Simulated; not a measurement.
Worked calculation: crystal pulling from the melt: segregation, interface stability, heat balance and point-defect regime. Computed by a small Python program that keeps every step. Command: `OMP_NUM_THREADS=1 python calculate.py 3023048 3023049 out.jsonl pull walk`. One thread of a shared host (Intel(R) Xeon(R) Processor @ 2.30GHz), about 0.01 s of CPU time with the checks. Intermediate numbers are printed to about 5 digits and carried at full precision; extremes and crossings named in words are read from the listed rows.

A dilute solute; steady pulling with a flat interface unless it is found unstable.

Inputs (values chosen for the exercise, modelled on boron in silicon): equilibrium coefficient k0 = 0.76; initial melt concentration C0 = 1.1e+16 1/cm^3; diffusivity in the melt D = 0.0002 cm^2/s; kinematic viscosity nu = 0.0035 cm^2/s; crystal rotation = 5 rpm; pull rate V = 1.7 mm/min; gradient in the melt G_L = 15 K/cm; solid conductivity k_S = 23.9 W/(m K); melt conductivity k_L = 62.6 W/(m K); latent heat per volume L = 4290 J/cm^3; melting point T_m = 1685 K; interface energy gamma = 0.34 J/m^2; frozen fraction g = 0.28; critical ratio xi_c = 0.13 mm^2/(min K).

Loss from the melt surface: none.

Constants: k_B = 1.380649e-23 J/K.

## Boundary layer and effective coefficient

delta = 1.61 D^(1/3) nu^(1/6) omega^(-1/2), omega = 2 pi rpm/60; k_eff = k0/[k0 + (1 - k0) exp(-V delta/D)] (Burton, Prim and Slichter); the melt at the interface is enriched by k_eff/k0.

boundary layer delta = 507.01 micrometre

V delta/D = 0.71826

k_eff = 0.86657

enrichment at the interface = 1.1402

k_eff has moved 44.4 % of the way from k0 to 1. A 10 % ripple of V gives striations of 0.96 % in C_s, since d ln k_eff/d ln V = (1 - k_eff) V delta/D.

## Concentration at the frozen fraction g

Axial profile: C_s = k_eff C0 (1 - g)^(k_eff - 1); bulk melt C_L = C_s/k_eff. Usable fraction: the g at which C_s has changed by 30 % from its first value (0.99 at most).

C_s = 9.9594e+15 1/cm^3

C_L = 1.1493e+16 1/cm^3

usable fraction = 0.86002

C_s rises along the crystal.

## Heat balance and the ratio V/G

k_S G_S = k_L G_L + L V; the largest rate for this G_S, with G_L = 0, is k_S G_S/L. Voronkov: the crystal grows vacancy-rich if V/G_S > xi_c and interstitial-rich if below; at fixed G_L the neutral rate solves V = xi_c G_S(V).

gradient in the solid G_S = 90.146 K/cm

largest rate = 3.0133 mm/min

V/G_S = 0.18858 mm^2/(min K)

neutral pull rate = 0.83581 mm/min

V/G_S is 1.45 xi_c: vacancies survive and can cluster into voids. Latent heat makes up 56 % of the flux.

## Constitutional supercooling

Liquidus slope per concentration (van 't Hoff): |m| = k_B T_m^2 (1 - k0)/L. Solute gradient at the interface: G_C = (V/D) C_s (1 - k0)/k0. Constitutional supercooling sets in when |m| G_C > G_L. Critical C_s from the equality.

|m| = 2.1930e-21 K cm^3

|m| G_C = 9.7709e-05 K/cm

critical C_s = 1.5289e+21 1/cm^3

ratio |m| G_C/G_L = 6.5139e-06

The interface is stable by this test, with a margin of 150000. Caution: a critical C_s above 1e21 /cm^3 lies outside the dilute theory and, for most dopants in silicon, above the solubility.

## Morphological stability

Liquidus slope per concentration (van 't Hoff): |m| = k_B T_m^2 (1 - k0)/L. Solute gradient at the interface: G_C = (V/D) C_s (1 - k0)/k0. Constitutional supercooling sets in when |m| G_C > G_L. Mullins-Sekerka for a thick solute layer: a ripple of wave number w grows if S(w) = -Gam w^2 - G* + |m| G_C (w* - V/D)/(w* - (1 - k0) V/D) > 0, Gam = gamma T_m/L, G* = (k_S G_S + k_L G_L)/(k_S + k_L), w* = V/(2D) + sqrt((V/(2D))^2 + w^2). The critical C_s is that at which the maximum of S over w is zero.

critical C_s, Mullins-Sekerka = 3.8956e+21 1/cm^3

wavelength at onset = 255.13 micrometre

ratio to the constitutional value = 2.5479

The full theory allows 2.55 times more solute: the weighted gradient G* replaces G_L, and capillarity and lateral diffusion help. At g the interface is stable.

## Along the crystal

Axial profile: C_s = k_eff C0 (1 - g)^(k_eff - 1); bulk melt C_L = C_s/k_eff.

Axial profile:
```
g     C_s (1/cm^3)  C_s/C_s(0)  the same for k0, no loss  C_s over constitutional limit  C_s over Mullins-Sekerka limit
0.00    9.5322e+15      1.0000                    1.0000                     6.2346e-06                      2.4469e-06
0.20    9.8203e+15      1.0302                    1.0550                     6.4230e-06                      2.5209e-06
0.40    1.0205e+16      1.0705                    1.1304                     6.6743e-06                      2.6195e-06
0.60    1.0772e+16      1.1301                    1.2460                     7.0454e-06                      2.7652e-06
0.75    1.1469e+16      1.2032                    1.3947                     7.5014e-06                      2.9441e-06
0.85    1.2278e+16      1.2881                    1.5767                     8.0305e-06                      3.1518e-06
0.92    1.3352e+16      1.4008                    1.8334                     8.7331e-06                      3.4276e-06
0.97    1.5219e+16      1.5966                    2.3200                     9.9542e-06                      3.9068e-06
```

C_s changes by a factor 1.60 up to g = 0.97, against 2.32 for k0 without loss. Neither limit is reached.

Checks made by the program: the striation formula against a difference (relative difference below 1e-10).
